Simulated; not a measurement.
Comparisons within one model: k.p theory built from an empirical-pseudopotential calculation at Gamma. A value that a table varies takes the place of the one given here.

Empirical pseudopotential on the fcc lattice, atoms at +/- tau, tau = a (1,1,1)/8, no spin-orbit coupling. H(G,G') = c (2 pi/a)^2 |k + G|^2 delta + VS(q) cos(q.tau) + i VA(q) sin(q.tau), q = G - G', c = hbar^2/2m0; k and G in units of 2 pi/a; VS at |q|^2 = 3, 8, 11 and VA at 3, 4, 11, in rydberg, zero elsewhere. The basis is fixed: all 113 G with |G|^2 up to Gcut. Energies are counted from the fourth level at Gamma.

k.p in the lowest n states at Gamma: H_nm = (E_n + c k^2) delta + 2 c k.<n|G|m>, k in 1/angstrom; with all states of the basis it is exact.

Empirical pseudopotential on the fcc lattice, atoms at +/- tau, tau = a (1,1,1)/8, no spin-orbit coupling. H(G,G') = c (2 pi/a)^2 |k + G|^2 delta + VS(q) cos(q.tau) + i VA(q) sin(q.tau), q = G - G', c = hbar^2/2m0; k and G in units of 2 pi/a; VS at |q|^2 = 3, 8, 11 and VA at 3, 4, 11, in rydberg, zero elsewhere. The basis holds all G with |G|^2 up to a cut-off. Energies are counted from the fourth level at Gamma.

For a multiplet A of d_A states, W(B) = (4 c/(3 d_A)) sum over n in A, m in B and i = x, y, z of |<n|G_i|m>|^2 (G in 1/angstrom, <n|G_i|m> = sum_G c_n(G)* G_i c_m(G)); the mean inverse mass of A is 1 + sum_B W(B)/(E_A - E_B). Multiplets with W = 0 are left out.

Valence parameters: D(u) = c + 4 c^2 sum_m <n|u.G|m><m|u.G|n'>/(0 - E_m) on the valence triplet, in units of c, has eigenvalues L, M, M along [100] and (L + 2M + 2N)/3, (L + 2M - N)/3 twice along [111]; g1 = -(L + 2M)/3, g2 = -(L - M)/6, g3 = -N/6.

Constants: hbar^2/2m0 = 3.80998211 eV angstrom^2; Ry = 13.60569312 eV.

Parameters, chosen for this exercise (near those of GaP; not measured data):
```
symbol  value                   unit        meaning
a       5.429                   angstrom    lattice constant
VS      (-0.219, 0.031, 0.071)  Ry          symmetric form factors
VA      (0.119, 0.071, 0.02)    Ry          antisymmetric form factors
Gcut    20                      (2 pi/a)^2  largest |G|^2 of the fixed basis
VS3     -0.219                  Ry
VS8     0.031                   Ry
VS11    0.071                   Ry
VA3     0.119                   Ry
VA4     0.071                   Ry
VA11    0.02                    Ry
```

## How many bands a k.p model needs: band 4 from Gamma to X

Band 4 (counted from below) at k = f (1, 0, 0) 2 pi/a; n ends on whole multiplets.

Energies (eV):
```
f       n = 8  n = 15  n = 27  n = 113 (exact)
0.000   0.000   0.000   0.000            0.000
0.125  -0.151  -0.153  -0.156           -0.156
0.250  -0.511  -0.530  -0.540           -0.541
0.375  -0.927  -0.984  -1.009           -1.011
0.500  -1.297  -1.416  -1.462           -1.466
0.625  -1.569  -1.769  -1.845           -1.852
0.750  -1.719  -2.015  -2.129           -2.141
0.875  -1.733  -2.138  -2.300           -2.319
1.000  -1.602  -2.125  -2.348           -2.379
```

What does this show?

With n = 8 the band stays within 0.05 eV of the exact one up to f = 0.250 (error at X: +0.777 eV). With n = 15 the band stays within 0.05 eV of the exact one up to f = 0.375 (error at X: +0.254 eV). With n = 27 the band stays within 0.05 eV of the exact one over the whole line (error at X: +0.031 eV). A smaller basis can only raise a level.

## Convergence with the plane-wave basis

E_s is the lowest empty singlet, Ep its W to the valence triplet, m its mass.

Results:
```
cut-off  plane waves  E_s (eV)  Ep (eV)  m (m0)    g1    g2    g3
8                 27     2.720    18.15  0.1316  3.61  0.79  1.46
11                51     2.668    18.71  0.1261  3.75  0.91  1.48
12                59     2.692    18.64  0.1277  3.80  0.87  1.49
16                65     2.694    18.64  0.1278  3.82  0.87  1.49
19                89     2.695    18.64  0.1279  3.81  0.87  1.49
20               113     2.711    18.63  0.1286  3.80  0.86  1.48
24               137     2.713    18.62  0.1287  3.79  0.86  1.48
```

What can be read from the table?

Against the last row, E_s errs most, by -0.045 eV, at cut-off 11, and by -0.001 eV in the last row but one. Ep varies by 3.0 % over the table and m by 4.3 %: the mass, near E_s/Ep, inherits the errors of both. Local form factors fix the converged values only roughly. The gap is a difference of two levels, so it need not converge steadily, and here it does not.

## What each form factor does (empirical-pseudopotential levels)

Lowest empty singlet and triplet at Gamma and the valence width there (fixed basis); lowest empty level at X = (1,0,0) and L = (1/2,1/2,1/2) from the valence top, these levels and that top with all |k + G|^2 up to 21. Singlet and triplet count orbital degeneracy. VS3 is VS at |q|^2 = 3, and so on. The row for a keeps the form factors fixed, so it is no model of a real expansion, which changes them too. Each row changes one parameter from the base and keeps the others.

Results:
```
case                singlet (eV)  triplet (eV)  X (eV)  L (eV)  width (eV)
base                       2.711         5.159   2.097   2.608      13.096
a = 5.483 angstrom         2.770         5.183   2.241   2.697      12.817
VS3 = -0.209 Ry            2.656         5.027   1.844   2.485      13.103
VS8 = 0.041 Ry             3.113         5.067   2.109   2.793      12.951
VS11 = 0.081 Ry            3.156         5.286   2.323   2.866      12.906
VA3 = 0.129 Ry             2.783         5.280   2.307   2.681      13.130
VA4 = 0.081 Ry             2.692         5.375   2.108   2.803      13.128
VA11 = 0.03 Ry             2.415         5.145   1.968   2.482      13.191
```

How do the results move?

The largest shifts from the base row, up to three for each result and ties (the steps differ in size, so this ranks the rows, not the parameters). singlet (eV): VS11 +0.445, VS8 +0.402, VA11 -0.296. triplet (eV): VA4 +0.216, VS3 -0.132, VS11 +0.127. X (eV): VS3 -0.253, VS11 +0.226, VA3 +0.210. L (eV): VS11 +0.258, VA4 +0.195, VS8 +0.185. width (eV): a -0.279, VS11 -0.190, VS8 -0.144.

Run: a small program, `OMP_NUM_THREADS=1 python calculate.py 1050578 1050579 out.jsonl`; Intel(R) Xeon(R) Processor @ 2.30GHz, one thread, shared host; about 0.7 s of CPU time with all checks.
